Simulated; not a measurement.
Comparisons within one model: virtual-crystal alloy A(1-x)B(x) in sp3s* tight binding. A value that a table varies takes the place of the one given here.

sp3s* tight binding, nearest neighbours only: anion (a) at 0, cation (c) at a/4 (1,1,1), orbitals s, px, py, pz, s* on each; k in units of 2 pi/a. With phases e_j = exp(i (pi/2) k.n_j) for n = (1,1,1), (1,-1,-1), (-1,1,-1), (-1,-1,1): g0 = (e1+e2+e3+e4)/4, g1 = (e1+e2-e3-e4)/4, g2 = (e1-e2+e3-e4)/4, g3 = (e1-e2-e3+e4)/4. The diagonal holds the levels Esa, Epa, Exa (s*) and Esc, Epc, Exc. Anion-cation block: <sa|sc> = Vss g0; <sa|xc> = Vsapc g1; <xa|sc> = -Vscpa g1; <xa|xc> = Vxx g0; <xa|yc> = <ya|xc> = Vxy g3, <xa|zc> = <za|xc> = Vxy g2, <ya|zc> = <za|yc> = Vxy g1; <s*a|xc> = Vxapc g1; <xa|s*c> = -Vpaxc g1; y and z take g2 and g3 in place of g1; s-s* and s*-s* vanish.

Virtual crystal: a(x) = (1 - x) aA + x aB (Vegard); the six levels are averaged linearly; the seven couplings follow Harrison's rule, V(x) a(x)^2 = (1 - x) V_A aA^2 + x V_B aB^2. No spin-orbit coupling and no disorder. Gaps are measured from the top of the valence band at Gamma; the Delta value is the minimum on (kx,0,0) for kx from 0.5 to 1.

Parameters, chosen for this exercise (A near a published set for GaSb, B for GaAs; such sets place X and L only to about 0.5 eV; shifted at random, so the results belong to these values and not to a real crystal): aA = 6.098 angstrom (lattice constant of A); aB = 5.648 angstrom (of B); pA = (-7.33, 0.855, -3.904, 2.904, 6.631, 5.997, -6.149, 1.583, 4.137, 4.941, 4.684, 4.994, 4.224) eV (order Esa, Epa, Esc, Epc, Exa, Exc, Vss, Vxx, Vxy, Vsapc, Vscpa, Vxapc, Vpaxc); pB = (-8.324, 1.041, -2.652, 3.667, 8.617, 6.741, -6.45, 1.955, 5.074, 4.47, 5.761, 4.827, 4.824) eV (the same for B); x = 0.76 (fraction of B).

## Gaps across the alloy

Bowing b from E(x) = (1 - x) E(0) + x E(1) - b x (1 - x), taken at x = 0.5.

Gaps (eV):
```
x      a (angstrom)   Gamma   Delta       L
0.000        6.0980  0.7722  1.1589  0.9588
0.125        6.0418  0.8577  1.2705  1.0420
0.250        5.9855  0.9470  1.3832  1.1276
0.375        5.9292  1.0400  1.4963  1.2156
0.500        5.8730  1.1366  1.6086  1.3060
0.625        5.8167  1.2369  1.7187  1.3986
0.750        5.7605  1.3407  1.8271  1.4934
0.875        5.7043  1.4481  1.9369  1.5904
1.000        5.6480  1.5589  2.0481  1.6895
```

bowing (eV): Gamma 0.116, Delta -0.020, L 0.072

The lowest valley is Gamma throughout. The bowing is +0.116 (Gamma), -0.020 (Delta) and +0.072 eV (L); a positive value means that the gap sags below the straight line. The virtual crystal leaves out the part of the bowing that comes from disorder and bond relaxation, and this model places the Delta and L valleys only roughly, so crossings, or their absence, can differ from those of the real alloy.

## Two ways to average the couplings

The gaps with the 1/a^2 rule and with a plain linear average of all thirteen parameters.

Gaps (eV):
```
x      Gamma   Delta       L  Gamma, linear  Delta, linear  L, linear
0.10  0.8403  1.2480  1.0251         0.8445         1.2527     1.0282
0.25  0.9470  1.3832  1.1276         0.9558         1.3925     1.1340
0.50  1.1366  1.6086  1.3060         1.1485         1.6187     1.3144
0.75  1.3407  1.8271  1.4934         1.3498         1.8337     1.4997
0.90  1.4700  1.9590  1.6100         1.4744         1.9623     1.6130
```

At x = 0.5 the two rules differ by -11.9 (Gamma), -10.1 (Delta) and -8.4 meV (L), with lattice constants 7.38 % apart: in terms of bowing, b = 4 times the sag at x = 0.5, the rule adds +0.047, +0.040 and +0.034 eV. The ends x = 0 and 1 are the same under both rules.

## Composition and lattice constants

Gaps of the alloy. Each row changes one parameter from the base and keeps the others.

Results:
```
case                 gap Gamma (eV)  gap Delta (eV)  gap L (eV)  kx of the Delta minimum
base                         1.3492          1.8358      1.5011                    1.000
x = 0.71                     1.3071          1.7923      1.4628                    1.000
aA = 6.22 angstrom           1.3495          1.8340      1.5007                    1.000
aB = 5.761 angstrom          1.3500          1.8376      1.5020                    1.000
```

The largest shifts from the base row, up to three for each result and ties (the steps differ in size, so this ranks the rows, not the parameters). gap Gamma (eV): x -0.0421, aB +0.0008, aA +0.0003. gap Delta (eV): x -0.0436, aA -0.0018, aB +0.0018. gap L (eV): x -0.0383, aB +0.0009, aA -0.0004. kx of the Delta minimum: unchanged at the printed digits by x, aA and aB. The lattice constants enter only through the weights of the couplings.

A small program: `OMP_NUM_THREADS=1 python calculate.py 1451247 1451248 out.jsonl`; about 0.08 s, one thread, shared Intel(R) Xeon(R) Processor @ 2.30GHz.
